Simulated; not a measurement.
# Changing the gas ratio supplied, reducing over oxidising

Model: Ellingham lines: oxide stability, oxygen pressures, gas ratios and reactions at interfaces. Computed by a small Python program. Command: `OMP_NUM_THREADS=1 python calculate.py 3020838 3020839 out.jsonl elling sweep`. One thread of a shared host (Intel(R) Xeon(R) Processor @ 2.30GHz), about 0.01 s of CPU time with the checks.

dG = dH - T dS with constant dH and dS, pure solids at unit activity unless said otherwise, pressures in bar. The gas reaction is 2 H2 + O2 -> 2 H2O. Melting, changes of phase, lower oxides and carbides, which would bend or add lines, are left out.

Inputs (values chosen for the exercise, modelled on MgO (oxide 1) and SiO2 (oxide 2)): dH of oxide 1 = -1213 kJ/mol O2; dS of oxide 1 = -219 J/(mol K); dH of oxide 2 = -914.3 kJ/mol O2; dS of oxide 2 = -177 J/(mol K); dH of the gas reaction = -492 kJ/mol O2; dS of the gas reaction = -110 J/(mol K); temperature T = 1125 K.

Reactions per mole of O2: 2 Mg + O2 -> oxide 1; Si + O2 -> oxide 2. Gas buffer: H2/H2O.

Constants: R = 8.314462618 J/(mol K).

Method. dG = dH - T dS; metal and oxide coexist at log10 p(O2) = dG/(R T ln 10). log10 p(O2) of the gas = dG_gas/(R T ln 10) - 2 log10(ratio); an oxide is in equilibrium with the ratio log10 r* = (dG_gas - dG_oxide)/(2 R T ln 10).

One run for each value:
```
gas ratio supplied, reducing over oxidising  log10 p(O2) of the gas  log10 p(O2) of oxide 1  log10 p(O2) of oxide 2
1.00e-03                                                    -11.098                 -44.880                 -33.205
3.00e-02                                                    -14.052                 -44.880                 -33.205
1.00e+00                                                    -17.098                 -44.880                 -33.205
3.00e+01                                                    -20.052                 -44.880                 -33.205
1.00e+03                                                    -23.098                 -44.880                 -33.205
3.00e+04                                                    -26.052                 -44.880                 -33.205
1.00e+06                                                    -29.098                 -44.880                 -33.205
3.00e+07                                                    -32.052                 -44.880                 -33.205
1.00e+09                                                    -35.098                 -44.880                 -33.205
```

What does the table show, and why?

Over the rows, log10 p(O2) of the gas falls from -11.1 to -35.1; log10 p(O2) of oxide 1 does not change; log10 p(O2) of oxide 2 does not change. Each decade of the ratio moves p(O2) of the gas by two decades; the gas reduces an oxide once its p(O2) lies below that of the oxide.
